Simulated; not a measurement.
Monte Carlo simulation of one carrier in a uniform electric field: one step, computed by a small program.

The force e F acts along +z. Flights end at the constant total rate Gamma; the part of Gamma that the real rates do not fill is self-scattering, which leaves k unchanged. One valley, no impurities and no intervalley scattering.

Task: Flight 1. Kane band: hbar^2 k^2/(2 m) = E (1 + alpha E), speed v = hbar k/(m (1 + 2 alpha E)), states per spin, volume and energy g(E) = m k (1 + 2 alpha E)/(2 pi^2 hbar^2); overlap factors are set to 1. Masses are multiplied by m_0 and all formulas are in SI units. Flight: t = -ln(r1)/Gamma; k_z grows by e F t/hbar; E follows from the band; dz = (E_end - E_start)/(e F). Use row 1 of the random numbers.

Inputs (values chosen for the exercise, modelled on 4H-SiC):
```
quantity,value,unit
effective mass m,0.366,m_0
non-parabolicity alpha,0.34,1/eV
lattice temperature T,150,K
electric field F,12,kV/cm
```

Crystal: polar. Band: Kane.

starting wave vector (1/nm): [0.21, 0.17, 0.12]

Random numbers (0.02 to 0.98, from up to 60 sets tried for early real events), one row a flight:
```
,r1,r2,r3,r4
1,0.2804,0.8978,0.8412,0.1447
2,0.0768,0.1958,0.0589,0.1932
3,0.3021,0.4680,0.3989,0.9629
4,0.3388,0.9188,0.7742,0.9408
5,0.5386,0.7812,0.6943,0.0522
6,0.0789,0.5154,0.7220,0.4747
7,0.0496,0.7137,0.7770,0.7481
```

Gamma = 92.40537 1e12/s

Constants: e = 1.602176634e-19 C; hbar = 1.054571817e-34 J s; m_0 = 9.1093837015e-31 kg.

Give: flight time t; k at the end of the flight; energy at the end; displacement dz.

Result:

flight time t = 13.760 fs

k at the end of the flight (1/nm): [0.21000, 0.17000, 0.14509]

energy at the end = 9.7581 meV

displacement dz = 0.57323 nm

Time and hardware: the run behind this took 2.4 s of wall time on one thread of Intel Xeon at 2.3 GHz. The host was shared with other jobs, which can slow a run.
